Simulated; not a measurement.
p-channel MOS with a buried SiGe layer: buried and surface channels: two steps of the calculation.

Gate, insulator, undoped silicon cap (tc), undoped SiGe layer (tw), n-type body with full ionisation. One permittivity for all semiconductor layers. u is the upward band bending at the top of the SiGe layer, where the buried holes p2 sit as a sheet; the surface holes p1 sit at the insulator. Each sheet is one two-dimensional band: p = D Vt ln(1 + exp(eta)), D = m m0 q/(pi hbar^2). E0 = Eg - Vt ln(Nc/Nd) is the height of the Fermi level above the valence edge in the neutral body. Cox = eps0 eox/tox.

Inputs (values chosen for the exercise); band and dielectric values close to those of silicon:
```
symbol,value,unit,meaning
T,350,K,temperature
Eg,1.12,eV,band gap
eps_r,11.8,,relative permittivity
Nc,3.55e19,cm^-3,conduction-band density of states at T
eox,9.05,,relative permittivity of the gate insulator (close to aluminium oxide)
tox,3,nm,insulator thickness
Nd,1.5e17,cm^-3,donor density of the body below the channel
Vfb,0.55,V,flat-band voltage
x,0.42,,germanium fraction of the buried layer
kv,0.72,eV,valence-band offset per unit of x
tc,3.7,nm,silicon cap thickness
tw,4.7,nm,thickness of the SiGe layer
m1,0.48,m0,density-of-states mass of holes at the surface
m2,0.35,m0,density-of-states mass of holes in the SiGe
u1,76,cm^2/(V s),hole mobility at the surface
u2,310,cm^2/(V s),hole mobility in the SiGe
Eq,0.05,eV,"quantisation energy, taken equal in both channels"
Vg,-1.06,V,gate voltage
```

Constants: q = 1.602176634e-19 C, kB = 1.380649e-23 J/K, hbar = 1.054571817e-34 J s, m0 = 9.1093837015e-31 kg, Vt = kB T/q, eps0 = 8.8541878128e-14 F/cm where lengths are in cm. Results are converted to the units shown.

Task 1. New u. Depletion below the SiGe: u - Vt = q Nd W^2/(2 eps0 eps_r) + q Nd W tw/(eps0 eps_r); N_dep = Nd W; eta2 = (u + kv x - Eq - E0)/Vt; us = u + q (N_dep + p2) tc/(eps0 eps_r); eta1 = (us - Eq - E0)/Vt; Vg = Vfb - us - q (N_dep + p1 + p2)/Cox. Newton step u(new) = u - (Vg(u) - Vg)/s, s = dVg/du by central differences over 1e-6 V.

u at the start = 0.78 V

Find: W; N_dep; p2; us; p1; Vg(u); s; u after iteration 1.

Result 1.

W = 76.181 nm
N_dep = 1.1427e12 cm^-2
p2 = 1.1626e13 cm^-2
us = 1.5045 V
p1 = 1.0013e14 cm^-2
Vg(u) = -7.7266 V
s = -122.14
u after iteration 1 = 0.72542 V

Task 2. Hole sheets and mean mobility. Share p2/(p1 + p2); mean mobility (u1 p1 + u2 p2)/(p1 + p2); field in the cap q (N_dep + p2)/(eps0 eps_r).

converged u = 0.71574576 V

Give: p2; p1; share in the SiGe; mean mobility; field in the cap; drop across the cap.

Result 2.

p2 = 4.111e12 cm^-2
p1 = 4.789e12 cm^-2
share in the SiGe = 46.19 %
mean mobility = 184.1 cm^2/(V s)
field in the cap = 0.7975 MV/cm
drop across the cap = 0.2951 V

The drop across the cap is 0.976 of the offset kv x = 0.302 eV, so the surface is the shallower well for holes.

Range of the model: Fixed quantisation energies and sheet charges are rough: real levels rise with the field, and thin caps let the two channels merge.

A small program, `OMP_NUM_THREADS=1 python calculate.py 2042169 2042170 out.jsonl`; Intel Xeon 2.30GHz, shared host, one thread, about 0.02 s.
